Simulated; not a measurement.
Leakage currents through a thin dielectric: one step, computed by a small program. Command: `OMP_NUM_THREADS=1 python calculate.py 3005563 3005564 out.jsonl leak walk`. One thread of a shared host (Intel(R) Xeon(R) Processor @ 2.30GHz), about 0.04 s of CPU time with the checks.

Electrons leave an electrode with Fermi energy E_F above its band bottom; barriers are counted from the Fermi level, and both electrodes are alike. They cross the interlayer first.

Question. Thermal currents. Schottky emission J = A T^2 exp(-(phi_B - sqrt(e^3 F/(4 pi k_o eps_0)))/k_B T), A = 4 pi e m k_B^2/h^3 with the tunnelling mass; Poole-Frenkel J = sigma_0 F exp(-(phi_t - sqrt(e^3 F/(pi k_o eps_0)))/k_B T); both use the field F of the dielectric and ignore the interlayer.

Inputs (values chosen for the exercise, modelled on Al2O3): barrier height phi_B = 2.62 eV; tunnelling mass m = 0.29 m_0; optical permittivity k_o = 3.11; trap depth phi_t = 1.5 eV; Poole-Frenkel prefactor sigma_0 = 2.5e-07 S/cm; temperature T = 358 K.

Stack: dielectric on an interlayer.

field F = 3.138421 MV/cm

Constants: e = 1.602176634e-19 C; eps_0 = 8.8541878128e-12 F/m; k_B = 8.617333262e-05 eV/K; m_0 = 9.1093837015e-31 kg; k_B = 1.380649e-23 J/K; h = 6.62607015e-34 J s.

Give: Schottky lowering; Poole-Frenkel lowering; Schottky current density; Poole-Frenkel current density.

Answer.

Schottky lowering = 0.3812 eV

Poole-Frenkel lowering = 0.7624 eV

Schottky current density = 1.358e-25 A/cm^2

Poole-Frenkel current density = 3.243e-11 A/cm^2

The Poole-Frenkel lowering is twice the Schottky one, because the charge of a trap is fixed while an image charge moves with the electron.
